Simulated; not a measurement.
Monte Carlo simulation of one carrier in a uniform electric field: one step, computed by a small program. Command: `OMP_NUM_THREADS=1 python calculate.py 3006886 3006887 out.jsonl mcfl walk`. One thread of a shared host (Intel(R) Xeon(R) Processor @ 2.30GHz), about 3 s of CPU time with the checks.

The force e F acts along +z. Flights end at the constant total rate Gamma; the part of Gamma that the real rates do not fill is self-scattering, which leaves k unchanged. One valley, no impurities and no intervalley scattering.

Problem. Scattering event 2. Kane band: hbar^2 k^2/(2 m) = E (1 + alpha E), speed v = hbar k/(m (1 + 2 alpha E)), states per spin, volume and energy g(E) = m k (1 + 2 alpha E)/(2 pi^2 hbar^2); overlap factors are set to 1. Masses are multiplied by m_0 and all formulas are in SI units. Phonon occupation N_q = 1/(exp(hbar w/(k_B T)) - 1). Acoustic deformation potential (elastic, equipartition, absorption and emission together): 1/tau = 2 pi k_B T D_A^2 g(E)/(hbar rho v_l^2). Polar optical, unscreened: W = e^2 w (1/eps_inf - 1/eps_s) m (1 + 2 alpha E') ln|(k + k')/(k - k')| / (4 pi eps_0 hbar^2 k), times N_q for absorption (E' = E + hbar w) and N_q + 1 for emission (E' = E - hbar w > 0), with alpha = 0 for a parabolic band; mean cosine of the angle <cos> = (k^2 + k'^2)/(2 k k') - 1/ln|(k + k')/(k - k')|. Choice: with cumulative rates in the order acoustic, absorption, emission, the process is the first whose sum exceeds r2 Gamma; if none, self-scattering. Final state: E' = E, E + hbar w or E - hbar w gives k'. Isotropic processes: cos(theta) = 1 - 2 r3 from the z axis, phi = 2 pi r4, k' (sin theta cos phi, sin theta sin phi, cos theta). Polar processes: cos(b) = [1 + xi - (1 + 2 xi)^r3]/xi, xi = 2 k k'/(k - k')^2, b from the old direction n; new direction cos b n + sin b (cos phi e1 + sin phi e2), e1 = (z x n)/|z x n|, e2 = n x e1. Use row 2 of the random numbers.

Inputs (values chosen for the exercise, modelled on Ga2O3): effective mass m = 0.271 m_0; non-parabolicity alpha = 0.15 1/eV; static permittivity eps_s = 10.2; high-frequency permittivity eps_inf = 3.6; density rho = 5880 kg/m^3; sound velocity v_l = 6800 m/s; acoustic deformation potential D_A = 7.3 eV; optical phonon energy hbar w = 44.1 meV; lattice temperature T = 300 K.

Crystal: polar. Band: Kane.

k at the end of the flight (1/nm): [0.5106242, -0.2713101, 0.3589283]

Random numbers (0.02 to 0.98, from up to 60 sets tried for early real events), one row a flight, columns r1, r2, r3, r4:
```
[[0.3612, 0.0600, 0.0919, 0.6291],
 [0.5415, 0.6681, 0.8253, 0.6414],
 [0.2159, 0.5379, 0.4309, 0.4233],
 [0.3235, 0.0993, 0.4727, 0.7708],
 [0.9528, 0.3673, 0.2600, 0.5585],
 [0.4561, 0.3512, 0.2668, 0.0203],
 [0.5998, 0.5542, 0.3385, 0.0204]]
```

Gamma = 230.8234 1e12/s

Constants: hbar = 1.054571817e-34 J s; m_0 = 9.1093837015e-31 kg; e = 1.602176634e-19 C; k_B = 1.380649e-23 J/K; hbar = 6.582119569e-16 eV s; eps_0 = 8.8541878128e-12 F/m; k_B = 8.617333262e-05 eV/K.

Give: cumulative rates; r2 Gamma; process chosen; k after event 2, the start of the next flight.

Solution.

cumulative rates (1e12/s): acoustic 1.0, absorption 43.2, emission 184.3

r2 Gamma = 154.2 1e12/s

Process chosen: emission

k after event 2, the start of the next flight (1/nm): [-0.0394, -0.2446, -0.2900]
